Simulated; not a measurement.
Worked calculation: thermodynamics of metal silicides: hull, first phase, silicon consumed, nucleation and stability against SiO2. Computed by a small Python program that keeps every step. Command: `OMP_NUM_THREADS=1 python calculate.py 3003931 3003932 out.jsonl silphase walk`. One thread of a shared host (Intel(R) Xeon(R) Processor @ 2.30GHz), about 0.01 s of CPU time with the checks. Intermediate numbers are printed to about 6 digits and carried at full precision; extremes and crossings named in words are read from the listed rows.

Entropies of formation of the solids are neglected, so heats stand for free energies. Si fractions: M5Si3 0.3750, MSi 0.5000, MSi2 0.6667.

Inputs (values chosen for the exercise, of the order of those of titanium silicides for heats and volumes only):
```
quantity                                      value          unit
heat of formation of M5Si3                    -69.6  kJ/mol atoms
heat of formation of MSi                      -65.4  kJ/mol atoms
heat of formation of MSi2                     -45.3  kJ/mol atoms
molar volume of M                             10.64      cm^3/mol
molar volume of Si                            12.06      cm^3/mol
Si fraction x_e at the lowest liquidus         0.19             -
metal thickness t                                25            nm
silicon available t_Si                           29            nm
change of interface energy gamma               0.13         J/m^2
temperature T                                   725             K
dG of SiO2 at 900 K per mole of O2             -750        kJ/mol
dG of the oxide of M at 900 K per mole of O2   -776        kJ/mol
```

Phases: M5Si3, MSi, MSi2.

volumes of the three phases per mole of M (cm^3/mol): 14.8  18  26.4

resistivities of the three phases (microohm cm): 61  31  39

Constants: e = 1.602176634e-19 C; k_B = 8.617333262e-05 eV/K.

## Which phases are stable

A phase is stable if it lies below every straight line between a phase on its left and one on its right (M and Si at zero). Distance = its heat less the lowest such line, negative for a stable phase.

distance to the lowest tie line (kJ/mol atoms): M5Si3 -20.5500, MSi -6.2143, MSi2 -1.7000

All three are stable.

## First phase

Effective heat of formation: at the interface the mixture has the Si fraction x_e; the limiting element scales the heat, H_eff = H x_e/x if x_e < x, H (1 - x_e)/(1 - x) otherwise. The rule names the most negative as the first phase; its restriction to congruently melting phases is left out here.

H_eff (kJ/mol atoms): M5Si3 -35.2640, MSi -24.8520, MSi2 -12.9105

most negative H_eff = -35.264 kJ/mol atoms

The rule picks M5Si3, ahead of MSi by 10.4 kJ/mol. The rule is empirical and ignores nucleation barriers.

## Thickness, silicon consumed, volume change, sheet resistance

Per phase M_a Si_b, for ample silicon (not limited to t_Si): silicide thickness = t V/V_M; silicon consumed = t (b/a) V_Si/V_M; net volume change = V/(V_M + (b/a) V_Si) - 1; the top surface lies (silicide thickness - silicon consumed) above the old interface; sheet resistance = resistivity/thickness.

Films:
```
phase  thickness (nm)  Si consumed (nm)  volume change (%)  top above old interface (nm)  sheet resistance (ohm)
M5Si3         34.7744           17.0019           -17.2074                       17.7726                 17.5416
MSi           42.2932           28.3365           -20.7048                       13.9568                  7.3298
MSi2          62.0301           56.6729           -24.0506                        5.3571                  6.2873
```

silicon consumed by MSi = 28.3365 nm

sheet resistance of MSi = 7.32978 ohm

For a given sheet resistance the silicon consumed goes as resistivity x (b/a)/V: M5Si3 2.47, MSi 1.72, MSi2 2.95. It is least for MSi, which matters on shallow junctions and thin silicon. All three reactions shrink the total volume.

## End state on a thin silicon layer

Overall Si fraction x0 = (t_Si/V_Si)/(t_Si/V_Si + t/V_M). In equilibrium the two stable phases that bracket x0 share the atoms by the lever rule.

overall Si fraction x0 = 0.505786

End state: MSi + MSi2

share of atoms in the Si-richer phase = 0.0347179

## Nucleation of MSi2 from MSi and Si

Where free silicon remains, MSi + Si -> MSi2 gains dH = 3 H(MSi2) - 2 H(MSi) per mole of M; per volume dG = |dH|/V(MSi2); r* = 2 gamma/dG, W* = 16 pi gamma^3/(3 dG^2). For comparison the same with MSi forming from the elements, 2 |H(MSi)|/V(MSi).

dH of the reaction = -5.1 kJ/mol M

driving force = 0.193182 kJ/cm^3

critical radius = 1.34588 nm

barrier W* = 6.15653 eV

W*/(k_B T) = 98.5428

barrier for MSi from the elements = 0.00435109 eV

The barrier is 1400 times that of MSi from the elements, since little energy is left to gain: homogeneous nucleation is out of reach, and only sites that cut the interface energy (grain boundaries, triple junctions) can start it.

## Metal on SiO2

Per mole of O2: M + SiO2 -> oxide of M + (1/b) M_a Si_b has dG = G(oxide of M) - G(SiO2) + ((a + b)/b) H for each silicide; without silicide the last term is absent.

dG without silicide = -26 kJ/mol O2

dG with silicide (kJ/mol O2): M5Si3 -211.60, MSi -156.80, MSi2 -93.95

lowest dG = -211.6 kJ/mol O2

The metal reduces SiO2 even without forming a silicide.

## First phase against the interface composition

The formulas are those given above.

H_eff (kJ/mol atoms):
```
x_e      M5Si3      MSi     MSi2  first phase
0.10  -18.5600  -13.080   -6.795        M5Si3
0.20  -37.1200  -26.160  -13.590        M5Si3
0.30  -55.6800  -39.240  -20.385        M5Si3
0.36  -66.8160  -47.088  -24.462        M5Si3
0.42  -64.5888  -54.936  -28.539        M5Si3
0.48  -57.9072  -62.784  -32.616          MSi
0.54  -51.2256  -60.168  -36.693          MSi
0.60  -44.5440  -52.320  -40.770          MSi
0.66  -37.8624  -44.472  -44.847         MSi2
0.75  -27.8400  -32.700  -33.975         MSi2
```

Each phase is a triangle with its apex at its own composition. In order of x_e the first phase is M5Si3, then MSi, then MSi2. On either side of all three the ranking is that of H/x (Si-poor) or H/(1 - x) (Si-rich).

Checks made by the program: conservation of silicon atoms (relative difference below 1e-10).
